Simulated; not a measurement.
Virtual-crystal alloy A(1-x)B(x) in sp3s* tight binding, step by step. Values are carried at full precision from step to step, so a last printed digit may differ when a step is redone from the rounded ones.

Virtual crystal: a(x) = (1 - x) aA + x aB (Vegard); the six levels are averaged linearly; the seven couplings follow Harrison's rule, V(x) a(x)^2 = (1 - x) V_A aA^2 + x V_B aB^2. No spin-orbit coupling and no disorder. Gaps are measured from the top of the valence band at Gamma; the Delta value is the minimum on (kx,0,0) for kx from 0.5 to 1.

Inputs chosen for the exercise (A near a published set for AlAs, B for GaAs; such sets place X and L only to about 0.5 eV; not measured data): aA = 5.664 angstrom (lattice constant of A); aB = 5.65 angstrom (of B); pA = (-7.551, 0.982, -1.162, 3.595, 7.466, 6.711, -6.684, 1.881, 4.286, 5.11, 5.516, 4.508, 4.991) eV (order Esa, Epa, Esc, Epc, Exa, Exc, Vss, Vxx, Vxy, Vsapc, Vscpa, Vxapc, Vpaxc); pB = (-8.348, 1.044, -2.666, 3.672, 8.597, 6.712, -6.453, 1.959, 5.08, 4.487, 5.771, 4.855, 4.821) eV (the same for B); x = 0.67 (fraction of B).

## Parameters of the alloy

Form a(x) and the thirteen parameters.

a(x) = 5.6546 angstrom

parameters (eV): Esa -8.0850, Epa 1.0235, Esc -2.1697, Epc 3.6466, Exa 8.2238, Exc 6.7117, Vss -6.5295, Vxx 1.9332, Vxy 4.8171, Vsapc 4.6933, Vscpa 5.6866, Vxapc 4.7401, Vpaxc 4.8773

Against a plain linear average the 1/a^2 rule changes Vss by -0.3 meV and Vxy by -0.9 meV.

## Levels at Gamma

The parameters stand in the order Esa, Epa, Esc, Epc, Exa, Exc, Vss, Vxx, Vxy, Vsapc, Vscpa, Vxapc, Vpaxc. At k = 0 the s levels are the roots of [[Esa, Vss], [Vss, Esc]] and the p levels those of [[Epa, Vxx], [Vxx, Epc]]; the direct gap runs from the lower p root to the lower of the two upper roots.

s roots (eV): [-12.2955, 2.0408]

p roots (eV): [-0.0010, 4.6711]

direct gap = 2.0418 eV

The lowest empty level at Gamma is s-like.

## The Hamiltonian at L

sp3s* tight binding, nearest neighbours only: anion (a) at 0, cation (c) at a/4 (1,1,1), orbitals s, px, py, pz, s* on each; k in units of 2 pi/a. With phases e_j = exp(i (pi/2) k.n_j) for n = (1,1,1), (1,-1,-1), (-1,1,-1), (-1,-1,1): g0 = (e1+e2+e3+e4)/4, g1 = (e1+e2-e3-e4)/4, g2 = (e1-e2+e3-e4)/4, g3 = (e1-e2-e3+e4)/4. The diagonal holds the levels Esa, Epa, Exa (s*) and Esc, Epc, Exc. Anion-cation block: <sa|sc> = Vss g0; <sa|xc> = Vsapc g1; <xa|sc> = -Vscpa g1; <xa|xc> = Vxx g0; <xa|yc> = <ya|xc> = Vxy g3, <xa|zc> = <za|xc> = Vxy g2, <ya|zc> = <za|yc> = Vxy g1; <s*a|xc> = Vxapc g1; <xa|s*c> = -Vpaxc g1; y and z take g2 and g3 in place of g1; s-s* and s*-s* vanish.

k = (1/2,1/2,1/2); parameters in the order Esa, Epa, Esc, Epc, Exa, Exc, Vss, Vxx, Vxy, Vsapc, Vscpa, Vxapc, Vpaxc.

g0, g1, g2, g3: [0.3536-0.3536i, -0.3536+0.3536i, -0.3536+0.3536i, -0.3536+0.3536i]

H (eV), rows sa, xa, ya, za, s*a, sc, xc, yc, zc, s*c and columns alike:
```
[[-8.0850, 0, 0, 0, 0, -2.3085+2.3085i, -1.6593+1.6593i, -1.6593+1.6593i, -1.6593+1.6593i, 0],
 [0, 1.0235, 0, 0, 0, 2.0105-2.0105i, 0.6835-0.6835i, -1.7031+1.7031i, -1.7031+1.7031i, 1.7244-1.7244i],
 [0, 0, 1.0235, 0, 0, 2.0105-2.0105i, -1.7031+1.7031i, 0.6835-0.6835i, -1.7031+1.7031i, 1.7244-1.7244i],
 [0, 0, 0, 1.0235, 0, 2.0105-2.0105i, -1.7031+1.7031i, -1.7031+1.7031i, 0.6835-0.6835i, 1.7244-1.7244i],
 [0, 0, 0, 0, 8.2238, 0, -1.6759+1.6759i, -1.6759+1.6759i, -1.6759+1.6759i, 0],
 [-2.3085-2.3085i, 2.0105+2.0105i, 2.0105+2.0105i, 2.0105+2.0105i, 0, -2.1697, 0, 0, 0, 0],
 [-1.6593-1.6593i, 0.6835+0.6835i, -1.7031-1.7031i, -1.7031-1.7031i, -1.6759-1.6759i, 0, 3.6466, 0, 0, 0],
 [-1.6593-1.6593i, -1.7031-1.7031i, 0.6835+0.6835i, -1.7031-1.7031i, -1.6759-1.6759i, 0, 0, 3.6466, 0, 0],
 [-1.6593-1.6593i, -1.7031-1.7031i, -1.7031-1.7031i, 0.6835+0.6835i, -1.6759-1.6759i, 0, 0, 0, 3.6466, 0],
 [0, 1.7244+1.7244i, 1.7244+1.7244i, 1.7244+1.7244i, 0, 0, 0, 0, 0, 6.7117]]
```

## Levels at L

Diagonalise H; four bands are filled. The top of the valence band is the lower p root at Gamma.

levels (eV): [-10.6529, -6.6776, -1.2859, -1.2859, 2.0215, 3.6707, 5.9561, 5.9561, 9.2518, 11.7374]

gap from the valence top to L = 2.0225 eV

## The three valleys

The same at Gamma, along Delta and at L.

gaps (eV): Gamma 2.0418, Delta 2.1232, L 2.0225

position of the Delta minimum = 1.000 2 pi/a

In this model the alloy is indirect, with its lowest valley at L and the next 19 meV above. So small a spacing lies within the error of the model, so its order says little about the real alloy. The bowing from disorder and bond relaxation, left out here, lowers real gaps, by tenths of an eV in badly matched pairs.

## Checks

- Direct gap from the blocks against the full matrix: both 2.04180.

A small program; command `OMP_NUM_THREADS=1 python calculate.py 1482884 1482885 out.jsonl`; about 0.05 s on one thread of a shared Intel(R) Xeon(R) Processor @ 2.30GHz.
